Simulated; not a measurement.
Interstitial-substitutional diffusion of a fast metal impurity in a wafer (kick-out and dissociative mechanisms). Changing the time t. Computed by a small Python program. Command: `OMP_NUM_THREADS=1 python calculate.py 3020180 3020181 out.jsonl kickout sweep`. One thread of a shared host (Intel(R) Xeon(R) Processor @ 2.30GHz), about 1 s of CPU time with the checks.

The metal moves as an interstitial A_i and dissolves on lattice sites either by kicking out a self-interstitial (A_i = A_s + I) or by filling a vacancy (A_i + V = A_s). With A_i at its solubility, local equilibrium and c = C_s/C_s*, self-interstitials and vacancies obey C_I/C_I* = 1/c and C_V/C_V* = c.

Inputs (values chosen for the exercise, loosely like those of gold in silicon): prefactor of D_i C_i* = 1.8e+21 1/(cm s); energy of D_i C_i* = 2.94 eV; prefactor of D_I C_I* = 1.2e+26 1/(cm s); energy of D_I C_I* = 4.99 eV; prefactor of D_V C_V* = 5.3e+22 1/(cm s); energy of D_V C_V* = 4.18 eV; prefactor of the solubility C_s* = 1e+23 1/cm^3; energy of C_s* = 1.77 eV; temperature T = 800 C; wafer thickness d = 300 um.

Constants: k_B = 8.617333262e-05 eV/K.

Method:
- Each transport product and the solubility is prefactor x exp(-energy/(k_B T)). D_A = D_i C_i*/C_s*, D_K = D_I C_I*/C_s*, D_F = D_V C_V*/C_s*.
- Temperatures in kelvin are T(C) + 273.15.
- Pure kick-out: the centre rises as c_m = (2/d) sqrt(pi D_K t) while c_m is small. Pure dissociative or sink-rich cases give erfc profiles with depth 2 sqrt(D_F t) or 2 sqrt(D_A t). The short time that the interstitial metal needs to fill the wafer is neglected.
- In defect-free silicon dc/dt = d/dx [(D_K/c^2 + D_F) dc/dx], c = 1 at both faces.
- Numerical solution on half the wafer: 70 cells graded towards the face (edges at (d/2)(j/70)^2.5), flux = -gradient of the potential u = -D_K/c + D_F c, start c = 1e-4, stiff integration with tolerance 1e-6; results hold three digits (further zeros are padding). Metal per area = 2 C_s* x integral of c over the half wafer.

One run for each value:
```
time t (s)  centre value c, numerical  centre value c_m, closed form  metal dissolved per area (1/cm^2)
1.20e+03                      0.00390                         0.0039                           1.69e+11
3.60e+03                      0.00676                         0.0067                           2.80e+11
1.10e+04                      0.01180                         0.0118                           4.68e+11
3.50e+04                      0.02120                         0.0210                           7.92e+11
1.10e+05                      0.03770                         0.0373                           1.32e+12
3.40e+05                      0.06710                         0.0656                           2.17e+12
1.00e+06                      0.11800                         0.1125                           3.46e+12
```

What does the table show, and why?

Over the rows, centre value c, numerical rises from 0.00390 to 0.118 (exponent d ln y / d ln x about 0.51 throughout); centre value c_m, closed form rises from 0.00390 to 0.112 (exponent d ln y / d ln x about 0.50 throughout); metal dissolved per area (1/cm^2) rises from 1.69e11 to 3.46e12 (exponent d ln y / d ln x 0.46 between the first rows and 0.43 between the last). The exponent of centre value c, numerical stays between 0.50 and 0.52, near 0.50: the kick-out law. At the low end the exponent of metal dissolved per area is 0.46, close to 0.50: diffusive uptake.

Extremes, crossings and ranges named in words are read from the listed rows.
